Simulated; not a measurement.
Worked calculation: quantum well in an electric field by finite differences. Values are carried at full precision from step to step, so a last printed digit may differ when a step is redone from the rounded ones.

Finite differences on points z_i at the centres of cells of width h: H_ii = (c/h^2)(1/m_(i-1/2) + 1/m_(i+1/2)) + V_i, H_(i,i+1) = -(c/h^2)/m_(i+1/2), where m_(i+1/2) is the mean of the masses at the two points (the end values are repeated outwards), psi = 0 on the points beyond both ends, c = hbar^2/2m0. The field adds e F (z - z0) with z0 the middle of the structure; 1 kV/cm = 1e-5 eV/angstrom.

Constants: hbar^2/2m0 = 3.80998211 eV angstrom^2.

Values chosen for the exercise (near those of a GaAs well in AlAs, Gamma valley only: the X edge of AlAs, about 0.2 eV up, is left out; shifted at random, so the results belong to these values and not to a real crystal):
```
symbol  value                                                      unit      meaning
layers  ((24, 0.979, 0.157), (36, 0, 0.0678), (24, 0.979, 0.157))            each layer: thickness in angstrom, band edge in eV, mass in m0
F       460                                                        kV/cm     field along z
h       6                                                          angstrom  cell width of the coarse grid
hf      0.375                                                      angstrom  cell width of the fine grid
```

## The coarse grid

List the points, the potential with the field, and the masses.

Grid:
```
i   z (angstrom)   V (eV)  m (m0)
1            3.0   0.7996  0.1570
2            9.0   0.8272  0.1570
3           15.0   0.8548  0.1570
4           21.0   0.8824  0.1570
5           27.0  -0.0690  0.0678
6           33.0  -0.0414  0.0678
7           39.0  -0.0138  0.0678
8           45.0   0.0138  0.0678
9           51.0   0.0414  0.0678
10          57.0   0.0690  0.0678
11          63.0   1.0756  0.1570
12          69.0   1.1032  0.1570
13          75.0   1.1308  0.1570
14          81.0   1.1584  0.1570
```

## The tridiagonal Hamiltonian

Form the diagonal and the neighbouring elements; V in the grid already includes the field.

diagonal H_ii (eV): 2.1478  2.1754  2.2030  2.4981  2.4335  3.0805  3.1081  3.1357  3.1633  2.5715  2.6913  2.4514  2.4790  2.5066

H_(i,i+1) (eV): -0.6741  -0.6741  -0.6741  -0.9416  -1.5610  -1.5610  -1.5610  -1.5610  -1.5610  -0.9416  -0.6741  -0.6741  -0.6741

## Lowest levels on the coarse grid

Diagonalise the symmetric tridiagonal matrix; give the three lowest levels and the weights u_i^2 (sum 1) of the two lowest.

levels (eV): 0.1446  0.6483  1.1236

weights on the points:
```
             1      2      3      4      5      6      7      8      9     10     11     12
level 1  0.000  0.001  0.004  0.027  0.137  0.196  0.214  0.189  0.138  0.080  0.013  0.001
level 2  0.002  0.009  0.028  0.087  0.211  0.120  0.007  0.048  0.184  0.224  0.065  0.013

            13     14
level 1  0.000  0.000
level 2  0.002  0.000
```

## Halving the cell width

The same with h, h/2, ..., h/32. The end points move with h, since psi vanishes half a cell beyond the structure. Richardson value (4 E(h/32) - E(h/16))/3.

Convergence:
```
cell (angstrom)  points  E1 (eV)  E2 (eV)  E1 - finest (meV)
6.0000               14  0.14463  0.64826            -15.131
3.0000               28  0.15559  0.67282             -4.173
1.5000               56  0.15869  0.67915             -1.063
0.7500              112  0.15950  0.68083             -0.257
0.3750              224  0.15971  0.68129             -0.052
0.1875              448  0.15976  0.68143              0.000
```

Richardson values of E1, E2 (eV): 0.15978  0.68148

The coarse grid is 15.1 meV too low in E1. The last differences between rows shrink by a factor 3.9 (4 for a pure h^2 error, 2 for one linear in h).

## Positions and dipoles on the fine grid

With h sum psi^2 = 1: <z - z0> of three levels, |z_12| and |z_13|, the mass m1 from 1/m1 = <1|1/m|1>, and f_1j = (m1/c)(E_j - E_1) z_1j^2.

levels (eV): 0.1597  0.6813  1.2006

<z - z0> (angstrom): -1.8  -0.4  -19.0

|z_12|, |z_13| (angstrom): 10.01  0.11

m1 = 0.0704 m0

f_12, f_13: 0.965  0.000

Parity is broken, so the 1-3 transition is allowed, with 0.00022 times the strength of 1-2. E2 - E1 = 521.6 meV, a wavelength of 2.4 micrometre (hc = 1239.841984 eV nm). Level 3 lies above the lowest point of the outer barriers, so it is a resonance or a state of the finite grid, and values that rest on it depend on the ends of the grid.

## Checks

- E1 at zero field on the grid h/32 against transfer matrices between the same hard ends, eV: both 0.1639.

A small program; command `OMP_NUM_THREADS=1 python calculate.py 1251036 1251037 out.jsonl`; about 0.03 s on one thread of a shared Intel(R) Xeon(R) Processor @ 2.30GHz.
